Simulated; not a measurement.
Inside a calculation. Model: Ellingham lines: oxide stability, oxygen pressures, gas ratios and reactions at interfaces. Computed by a small Python program that keeps every step. Command: `OMP_NUM_THREADS=1 python calculate.py 3006351 3006352 out.jsonl elling walk`. One thread of a shared host (Intel(R) Xeon(R) Processor @ 2.30GHz), about 0.01 s of CPU time with the checks. Intermediate numbers are printed to about 6 digits and carried at full precision; extremes and crossings named in words are read from the listed rows.

dG = dH - T dS with constant dH and dS, pure solids at unit activity unless said otherwise, pressures in bar. The gas reaction is 2 H2 + O2 -> 2 H2O. Melting, changes of phase, lower oxides and carbides, which would bend or add lines, are left out.

Inputs (values chosen for the exercise, modelled on TiO2 (oxide 1) and MgO (oxide 2)):

| quantity | value | unit |
|---|---|---|
| dH of oxide 1 | -946.1 | kJ/mol O2 |
| dS of oxide 1 | -173 | J/(mol K) |
| dH of oxide 2 | -1209 | kJ/mol O2 |
| dS of oxide 2 | -219 | J/(mol K) |
| dH of the gas reaction | -492 | kJ/mol O2 |
| dS of the gas reaction | -110 | J/(mol K) |
| metal atoms per O2 in oxide 1, n | 1 | - |
| activity of metal 1 in an alloy | 0.00026 | - |
| temperature T | 675 | K |
| gas ratio supplied, reducing over oxidising | 85 | - |
| dH of 2 C + O2 -> 2 CO | -223 | kJ/mol O2 |
| dS of 2 C + O2 -> 2 CO | 175 | J/(mol K) |

Reactions per mole of O2: Ti + O2 -> oxide 1; 2 Mg + O2 -> oxide 2. Gas buffer: H2/H2O.

Constants: R = 8.314462618 J/(mol K).

## Free energies and dissociation pressures

dG = dH - T dS; metal and oxide coexist at log10 p(O2) = dG/(R T ln 10).

dG of oxide 1 = -829.325 kJ/mol O2

dG of oxide 2 = -1061.175 kJ/mol O2

log10 p(O2) of oxide 1 = -64.1758

log10 p(O2) of oxide 2 = -82.1171

Oxide 2 lies lower, so its metal takes oxygen from the other oxide. Such pressures are far below any vacuum and are set only by buffers.

## Displacement at an interface

Metal 2 + oxide 1 -> metal 1 + oxide 2 has dG_x = dG_2 - dG_1 per mole of O2 moved. With metal 1 dissolved at activity a the reaction gains n R T ln a; it is at equilibrium for log10 a* = -dG_x/(n R T ln 10). The lines cross at T_x = (dH_2 - dH_1)/(dS_2 - dS_1).

dG_x, pure metals = -231.85 kJ/mol O2

dG_x at the activity a = -278.178 kJ/mol O2

log10 a* = 17.9413

Crossing temperature T_x: none between 300 and 2500 K

Metal 2 reduces oxide 1 at any activity of metal 1 up to 1, since a* is not below 1: an interlayer of oxide 2 grows. Compounds of the two metals and mixed oxides are left out and can change the verdict.

## The gas buffer

log10 p(O2) of the gas = dG_gas/(R T ln 10) - 2 log10(ratio); an oxide is in equilibrium with the ratio log10 r* = (dG_gas - dG_oxide)/(2 R T ln 10).

dG of the gas reaction = -417.75 kJ/mol O2

log10 p(O2) of the gas = -36.1856

log10 r* of oxide 1 = 15.9245

log10 r* of oxide 2 = 24.8951

The gas oxidises both metals. The window for selective oxidation is 8.97 decades of the ratio wide.

## Temperature at which the supplied gas reduces oxide 1; reduction by carbon

With r* the gas ratio in equilibrium with oxide 1 (a higher ratio reduces it), r* = ratio at T_r = (dH_gas - dH_1)/(dS_gas - dS_1 + 2 R ln ratio), given only if between 300 and 2500 K. Carbon reduces oxide 1 at 1 bar of CO above T_C = (dH_C - dH_1)/(dS_C - dS_1); log10 p(CO) at T = (dG_1 - dG_C)/(2 R T ln 10).

T_r: none between 300 and 2500 K

T_C = 2077.87 K

log10 p(CO) = -18.8892

The CO line falls with T because the reaction makes gas, while oxide lines rise, so they cross. Pumping CO down to 1e-6 bar lowers T_C to 1252 K. Caution: T_C lies far above the range where constant dH and dS hold.

## The diagram

dG = dH - T dS for each reaction; the gas line is dG_gas - 2 R T ln(ratio), that is R T ln p(O2) of the supplied gas; the ratio in equilibrium with an oxide is log10 r* = (dG_gas - dG_oxide)/(2 R T ln 10).

Lines (kJ/mol O2):

| T (K) | oxide 1 | oxide 2 | supplied gas | log10 r* 1 | log10 r* 2 |
|---|---|---|---|---|---|
| 500 | -859.60 | -1099.50 | -473.938 | 22.0739 | 34.6048 |
| 650 | -833.65 | -1066.65 | -468.520 | 16.6002 | 25.9621 |
| 800 | -807.70 | -1033.80 | -463.101 | 13.1792 | 20.5605 |
| 950 | -781.75 | -1000.95 | -457.683 | 10.8385 | 16.8646 |
| 1100 | -755.80 | -968.10 | -452.264 | 9.1361 | 14.1767 |
| 1250 | -729.85 | -935.25 | -446.846 | 7.8424 | 12.1339 |
| 1400 | -703.90 | -902.40 | -441.427 | 6.8258 | 10.5288 |
| 1600 | -669.30 | -858.60 | -434.202 | 5.7669 | 8.8569 |

Oxide 1 is stable in the supplied gas at all these T. Oxide 2 is stable in the supplied gas at all these T. The gap of log10 r* between the oxides goes from 12.5 to 3.1 decades: it is the difference in dG over 2 R T ln 10.

Checks made by the program: the equilibrium ratio against the equilibrium constant of the reduction (relative difference below 1e-10).
